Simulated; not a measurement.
# Worked calculation: nanowire ballistic transistor, top-of-the-barrier model

A small program, `OMP_NUM_THREADS=1 python calculate.py 2400102 2400103 out.jsonl`; Intel Xeon 2.30GHz, shared host, one thread, about 0.06 s. Printed values are rounded.

At the top of the source barrier, states moving towards the drain are filled by the source (Fermi level 0) and states moving back by the drain (Fermi level -q Vd); nothing scatters. U is the shift of the band edge there, set by the capacitances CG, CD and CS (the total) and by the charge. Parabolic one-dimensional subband; the source is grounded.

Inputs (values chosen for the exercise); mass and valleys close to those of InGaAs:

| symbol | value | unit | meaning |
|---|---|---|---|
| T | 200 | K | temperature |
| m | 0.0434 | m0 | effective mass |
| gv | 1 |  | valley degeneracy |
| eox | 3.9 |  | relative permittivity of the gate insulator |
| tox | 2.3 | nm | insulator thickness |
| d | 2 | nm | wire diameter |
| aG | 0.9 |  | gate control CG/CS |
| aD | 0.021 |  | drain control CD/CS |
| E0 | 0.36 | eV | band edge at the barrier top above the source Fermi level at zero bias |
| Vg | 0.8 | V | gate voltage |
| Vd | 0.2 | V | drain voltage |

Constants: q = 1.602176634e-19 C, kB = 1.380649e-23 J/K, hbar = 1.054571817e-34 J s, h = 6.62607015e-34 J s, m0 = 9.1093837015e-31 kg, Vt = kB T/q, eps0 = 8.8541878128e-14 F/cm where lengths are in cm. Results are converted to the units shown.

## Density of states, capacitances and charge at zero bias

N0 = gv sqrt(2 m kB T/pi)/hbar, CG = 2 pi eps0 eox/ln(1 + 2 tox/d), CS = CG/aG, n0 = n at U = 0 and Vd = 0. eta1 = -(E0 + U)/Vt, eta2 = eta1 - Vd/Vt, n = (N0/2)[F_(-1/2)(eta1) + F_(-1/2)(eta2)], F_(-1/2)(x) = (1/sqrt(pi)) int_0^infinity u^(-1/2)/(1 + exp(u - x)) du. UL = -(aG Vg + aD Vd).

N0 = 7.90515e5 cm^-1
CG = 1.81726 pF/cm
CS = 2.01918 pF/cm
n0 = 6.70362e-4 cm^-1
UL = -0.7242 eV

## Iteration 1: self-consistent potential at the barrier top

U at the start (U = UL) = -0.7242 eV

eta1 = -(E0 + U)/Vt, eta2 = eta1 - Vd/Vt, n = (N0/2)[F_(-1/2)(eta1) + F_(-1/2)(eta2)], F_(-1/2)(x) = (1/sqrt(pi)) int_0^infinity u^(-1/2)/(1 + exp(u - x)) du. U(out) = UL + q (n - n0)/CS. U(new) = U + 0.2 (U(out) - U).

eta1 = 21.1318
eta2 = 9.52731
n = 3.41835e6 cm^-1
U(out) = -0.452961 eV
U after iteration 1 = -0.669952 eV

## Iteration 2: self-consistent potential at the barrier top

As before.

eta1 = 17.9842
eta2 = 6.37971
n = 3.00238e6 cm^-1
U(out) = -0.485967 eV
U after iteration 2 = -0.633155 eV

## Course of the iteration: self-consistent potential at the barrier top

Stop when U changes by less than 1e-9 eV, or after 90 iterations.

Course of the iteration:

| iteration | U (eV) | \|change\| (eV) |
|---|---|---|
| 1 | -0.669952 | 0.0542 |
| 2 | -0.633155 | 0.0368 |
| 3 | -0.609059 | 0.0241 |
| 4 | -0.593960 | 0.0151 |
| 5 | -0.584882 | 9.08e-3 |
| 6 | -0.579562 | 5.32e-3 |
| 7 | -0.576473 | 3.09e-3 |
| 8 | -0.574683 | 1.79e-3 |
| 9 | -0.573645 | 1.04e-3 |
| ... | ... | ... |
| 27 | -0.572207 | 5.97e-8 |
| 28 | -0.572207 | 3.47e-8 |
| 29 | -0.572207 | 2.02e-8 |
| 30 | -0.572207 | 1.17e-8 |
| 31 | -0.572207 | 6.82e-9 |
| 32 | -0.572207 | 3.97e-9 |
| 33 | -0.572207 | 2.31e-9 |
| 34 | -0.572207 | 1.34e-9 |
| 35 | -0.572207 | 7.80e-10 |

Converged in 35 iterations. At the end each change is about 0.58 times the one before: linear convergence.

## Current, mean velocity and share of the gate voltage

converged U = -0.572207 eV

N0 = gv sqrt(2 m kB T/pi)/hbar, CG = 2 pi eps0 eox/ln(1 + 2 tox/d), CS = CG/aG, n0 = n at U = 0 and Vd = 0. eta1 = -(E0 + U)/Vt, eta2 = eta1 - Vd/Vt, n = (N0/2)[F_(-1/2)(eta1) + F_(-1/2)(eta2)], F_(-1/2)(x) = (1/sqrt(pi)) int_0^infinity u^(-1/2)/(1 + exp(u - x)) du. I = gv (2 q^2/h) Vt [ln(1 + exp eta1) - ln(1 + exp eta2)]. Mean velocity I/(q n). CQ = (q/Vt) dn/d(eta1); the band edge follows the gate as -dU/dVg = aG/(1 + CQ/CS).

eta1 = 12.3128
n = 1.91552e6 cm^-1
I = 14.9615 uA
mean velocity = 4.87502e7 cm/s
CQ = 2.20588 pF/cm
-dU/dVg = 0.430115 eV/V

The carriers from the source are degenerate (eta1 = 12.3), and the mean velocity is 2.31 times vT = sqrt(2 kB T/(pi m)) = 2.11e7 cm/s. The drain fills a good part of the returning states, which lowers the mean.
